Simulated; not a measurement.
# Changing the precipitate density N

Model: diffusion-limited precipitation (Ham) of oxygen in silicon, with curvature and internal gettering. Computed by a small Python program. Command: `OMP_NUM_THREADS=1 python calculate.py 3002184 3002185 out.jsonl oxyprecip sweep`. One thread of a shared host (Intel(R) Xeon(R) Processor @ 2.30GHz), about 0.03 s of CPU time with the checks.

N equal spheres grow from a supersaturated solution; each draws the steady flux of an isolated sphere, and the matrix concentration C falls as they grow.

Inputs (values chosen for the exercise, modelled on interstitial oxygen and iron in Czochralski silicon):

| quantity | value | unit |
|---|---|---|
| oxygen concentration C0 | 9e+17 | 1/cm^3 |
| solubility prefactor | 9.6e+22 | 1/cm^3 |
| solubility energy | 1.53 | eV |
| diffusion prefactor | 0.14 | cm^2/s |
| diffusion energy | 2.53 | eV |
| oxygen density in the precipitate C_p | 4.6e+22 | 1/cm^3 |
| interface energy gamma | 0.56 | J/m^2 |
| starting radius r0 | 1.3 | nm |
| temperature T | 1075 | C |
| time t | 37 | h |
| metal diffusion prefactor | 0.00084 | cm^2/s |
| metal diffusion energy | 0.68 | eV |
| gettering temperature T_g | 400 | C |

Constants: k_B = 8.617333262e-05 eV/K; k_B = 1.380649e-23 J/K.

Method:
- C* and D are prefactor x exp(-energy/(k_B T)); S = C0/C*; capillary length l = 2 gamma/(C_p k_B T); critical radius r_c = l/ln S (strain ignored).
- Temperatures in kelvin are T(C) + 273.15.
- Final radius without curvature: r_f = (r0^3 + 3 (C0 - C*)/(4 pi N C_p))^(1/3); time constant tau = 1/(4 pi N D r_f). Early law: r^2 = r0^2 + 2 D t (C0 - C*)/C_p.
- dr/dt = D (C - C* exp(l/r))/(C_p r), C = C0 - (4 pi/3) N C_p (r^3 - r0^3), integrated adaptively (tolerance 1e-10); oxygen precipitated = C0 - C, its share of the excess = (C0 - C)/(C0 - C*).
- The precipitates act as perfect sinks: tau_g = 1/(4 pi N r D_m) with r after the time t, D_m = prefactor x exp(-energy/(k_B T_g)); mean spacing N^(-1/3).

One run for each value:

| precipitate density N (1/cm^3) | radius r (nm) | oxygen precipitated (1/cm^3) | time constant tau (h) | gettering time tau_g (s) |
|---|---|---|---|---|
| 1.00e+07 | 141.76 | 5.4887e+15 | 6.3004e+02 | 8.2420e+04 |
| 6.00e+07 | 140.68 | 3.2185e+16 | 1.9081e+02 | 1.3842e+04 |
| 2.00e+09 | 111.23 | 5.3039e+17 | 1.8422e+01 | 5.2517e+02 |
| 1.00e+10 | 71.67 | 7.0922e+17 | 6.3004e+00 | 1.6303e+02 |
| 6.00e+10 | 39.47 | 7.1073e+17 | 1.9081e+00 | 4.9338e+01 |
| 3.00e+11 | 23.03 | 7.0620e+17 | 6.5252e-01 | 1.6909e+01 |
| 2.00e+12 | 12.18 | 6.9615e+17 | 1.8415e-01 | 4.7947e+00 |
| 1.00e+13 | 7.08 | 6.7975e+17 | 6.2880e-02 | 1.6501e+00 |

Give the missing row, precipitate density N (1/cm^3) = 3.00e+08.

Computed row; columns: (1) precipitate density N (1/cm^3); (2) radius r (nm); (3) oxygen precipitated (1/cm^3); (4) time constant tau (h); (5) gettering time tau_g (s):
```
(1)          (2)         (3)         (4)         (5)
3.00e+08  135.79  1.4474e+17  6.5256e+01  2.8680e+03
```

Interpolating between the two neighbouring rows (the first column on a logarithmic scale, the others too where they are positive) misses most in oxygen precipitated (1/cm^3), by 20 %. Over the rows, radius r (nm) falls from 142 to 7.08 (exponent d ln y / d ln x -0.0043 between the first rows and -0.34 between the last); oxygen precipitated (1/cm^3) goes from 5.49e15 through a maximum among these rows, 7.11e17 at 6.00e10, to 6.80e17; time constant tau (h) falls from 630 to 0.0629 (exponent d ln y / d ln x about -0.67 throughout). At the low end the exponent of radius r is 0.00, close to 0: particles grow independently. At the high end the exponent of radius r is -0.34, close to -0.33: a fixed supply is shared. At the low end the exponent of oxygen precipitated is 0.99, close to 1: particles grow independently. At the high end the exponent of oxygen precipitated is -0.01, close to 0: the supply is exhausted. The exponent of time constant tau stays at -0.67: tau goes as 1/(N r_f), with r_f as N^(-1/3). At the low end the exponent of gettering time tau_g is -1.00, close to -1: more sinks of the same size. At the high end the exponent of gettering time tau_g is -0.66, close to -0.67: more but smaller sinks. With many small particles the curvature term C* exp(l/r) leaves more oxygen in solution.

Caution (all rows): one size class, no nucleation, no strain and no self-interstitials: real distributions coarsen, and the sinks work only while the metal is supersaturated.

Extremes, crossings and ranges named in words are read from the listed rows.
